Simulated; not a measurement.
Interstitial-substitutional diffusion of a fast metal impurity in a wafer (kick-out and dissociative mechanisms). From centre value c_m, closed form back to time t. Computed by a small Python program. Command: `OMP_NUM_THREADS=1 python calculate.py 3016035 3016036 out.jsonl kickout inv`. One thread of a shared host (Intel(R) Xeon(R) Processor @ 2.30GHz), about 0.2 s of CPU time with the checks.

The metal moves as an interstitial A_i and dissolves on lattice sites either by kicking out a self-interstitial (A_i = A_s + I) or by filling a vacancy (A_i + V = A_s). With A_i at its solubility, local equilibrium and c = C_s/C_s*, self-interstitials and vacancies obey C_I/C_I* = 1/c and C_V/C_V* = c.

Inputs (values chosen for the exercise, loosely like those of gold in silicon):

| quantity | value | unit |
|---|---|---|
| prefactor of D_i C_i* | 2e+21 | 1/(cm s) |
| energy of D_i C_i* | 2.98 | eV |
| prefactor of D_I C_I* | 1.1e+26 | 1/(cm s) |
| energy of D_I C_I* | 4.92 | eV |
| prefactor of D_V C_V* | 4.5e+22 | 1/(cm s) |
| energy of D_V C_V* | 4.13 | eV |
| prefactor of the solubility C_s* | 8.8e+22 | 1/cm^3 |
| energy of C_s* | 1.75 | eV |
| temperature T | 1075 | C |
| wafer thickness d | 300 | um |

Constants: k_B = 8.617333262e-05 eV/K.

Method:
- Each transport product and the solubility is prefactor x exp(-energy/(k_B T)). D_A = D_i C_i*/C_s*, D_K = D_I C_I*/C_s*, D_F = D_V C_V*/C_s*.
- Temperatures in kelvin are T(C) + 273.15.
- Pure kick-out: the centre rises as c_m = (2/d) sqrt(pi D_K t) while c_m is small. Pure dissociative or sink-rich cases give erfc profiles with depth 2 sqrt(D_F t) or 2 sqrt(D_A t). The short time that the interstitial metal needs to fill the wafer is neglected.

Task: A run gave the result below. Find the time t, known to lie between 410 and 750 s.

centre value c_m, closed form = 0.1082007

Result:

Each step takes the trial c = (a f_b - b f_a)/(f_b - f_a), f being the result less the target and a, b, c the logarithms of the listed values; c replaces end b, the old b replaces a if the sign of f changed, and otherwise f_a is halved.

Scan of the range:

| time t (s) | centre value c_m, closed form |
|---|---|
| 410 | 0.100494 |
| 453 | 0.105632 |
| 501 | 0.111087 |
| 555 | 0.116921 |
| 613 | 0.122879 |
| 678 | 0.129229 |
| 750 | 0.135918 |

False position (Illinois rule, in the logarithm of the input) inside the bracket:

| step | end a | end b | trial | centre value c_m, closed form |
|---|---|---|---|---|
| 1 | 453.000 | 501.000 | 475.000 | 0.108166 |
| 2 | 501.000 | 475.000 | 475.296 | 0.108200 |
| 3 | 501.000 | 475.296 | 475.304 | 0.108201 |
| 4 | 475.296 | 475.304 | 475.300 | 0.108201 |

Centre value c_m, closed form rises at every point of a 13-point scan of the range (every second point is shown), so one value fits; it is bracketed by 453 and 501. The scan shows a pure power law with exponent 0.5000, so scaling from any one row also gives the answer directly. Answer: time t = 475.3 s.
